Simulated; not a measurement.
Worked calculation: sublimation growth of silicon carbide: vapour species, transport through an inert gas, growth rate and heat balance. Computed by a small Python program that keeps every step. Command: `OMP_NUM_THREADS=1 python calculate.py 3120425 3120426 out.jsonl pvt walk`. One thread of a shared host (Intel(R) Xeon(R) Processor @ 2.30GHz), about 0.01 s of CPU time with the checks. Intermediate numbers are printed to about 6 digits and carried at full precision; extremes and crossings named in words are read from the listed rows.

One-dimensional transport from source to seed; both surfaces are in equilibrium with SiC and carbon. Silicon is in excess in the vapour, so the carbon flux sets the growth. Molar volume of SiC 12.47 cm^3/mol; masses 28.09, 68.18 and 52.11 g/mol for Si, Si2C and SiC2.

Inputs (values chosen for the exercise, of the order of those over SiC in contact with graphite): A(Si) = 12.82; B(Si) = 27550 K; A(Si2C) = 14.84; B(Si2C) = 34150 K; A(SiC2) = 15.12; B(SiC2) = 34050 K; seed temperature T = 2590 K; source less seed temperature = 31 K; gap L = 6 cm; inert gas pressure p = 4100 Pa; diffusivity at 273 K and 1e5 Pa = 0.11 cm^2/s; temperature exponent of D = 1.77; sticking coefficient alpha = 1; thermal conductivity of the crystal = 0.2 W/(cm K); heat released per mole of SiC = 604 kJ/mol; boule length = 3.3 cm.

Constants: k_B = 1.380649e-23 J/K; u = 1.6605390666e-27 kg; N_A = 6.02214076e+23 1/mol.

## Vapour at seed and source

log10(p_i/Pa) = A_i - B_i/T. Si/C = (p_Si + 2 p_Si2C + p_SiC2)/(p_Si2C + 2 p_SiC2); the carbon carried is p_Si2C + 2 p_SiC2.

pressures at the seed (Pa): Si 152.382, Si2C 45.151, SiC2 94.033

pressures at the source (Pa): Si 203.585, Si2C 64.658, SiC2 134.516

Si/C in the vapour at the seed = 1.44379

total at the source = 402.759 Pa

ratio of carbon carried, source over seed = 1.43081

Si is the main species at the seed.

## Transport and growth rate

D = D0 (T_m/273)^n (1e5/p) at the mean temperature T_m. Flux of species i: J_i = (p_source - p_seed)/(R_d + R_i), R_d = k_B T_m L/D, R_i = 2 sqrt(2 pi m_i k_B T_m)/alpha for the two surfaces. Growth rate = (J_Si2C + 2 J_SiC2) V_m/N_A. Excess silicon = (J_Si + 2 J_Si2C + J_SiC2)/(J_Si2C + 2 J_SiC2) - 1.

D = 145.455 cm^2/s

R_d/R_i for SiC2 = 530.524

fluxes (1/(cm^2 s)): Si 3.44581e+16, Si2C 1.31174e+16, SiC2 2.72307e+16

growth rate = 0.0503765 mm/h

excess silicon per SiC grown = 0.301053

time for the boule at this rate = 655.068 h

Diffusion through the gas limits the rate. These fluxes carry 0.30 silicon atoms per SiC beyond what growth needs; they must escape or react with the walls, and the source is left rich in carbon.

## Self-heating of the growth face

The heat of growth q = rate x heat/V_m must flow back through the boule and raises its face by q h/k. With the back of the boule held at T, the face sits at T + x where x = q(T + x, dT - x) h/k; other heat flows are left out.

heat of growth at the first rate = 0.0677791 W/cm^2

rise of the face x = 1.08538 K

rate with self-heating = 0.0488912 mm/h

loss of rate = 2.94832 %

## Pressure as the throttle

The formulas are those given above.

Against the inert gas pressure:
```
p (Pa)   D (cm^2/s)  R_d/R_i for SiC2  rate (mm/h)
10      5.96365e+04       1.29396e+00  1.15394e+01
30      1.98788e+04       3.88188e+00  5.45464e+00
100     5.96365e+03       1.29396e+01  1.91717e+00
300     1.98788e+03       3.88188e+01  6.72019e-01
1000    5.96365e+02       1.29396e+02  2.05313e-01
3000    1.98788e+02       3.88188e+02  6.87991e-02
10000   5.96365e+01       1.29396e+03  2.06779e-02
30000   1.98788e+01       3.88188e+03  6.89630e-03
80000   7.45456e+00       1.03517e+04  2.58654e-03
```

The exponent d ln(rate)/d ln p is -0.68 between the first rows and -1.00 between the last; R_d equals R_i at p = 7.7 Pa. At 8e4 Pa the rate is 0.013 of that at 1000 Pa, which is why a high pressure can hold growth back during heat-up. Rows with p below a few times 400 Pa, the vapour pressure of the source, are outside the dilute model.

Checks made by the program: small-dT limit of the rate against the derivative of the pressures (relative difference 5e-06).
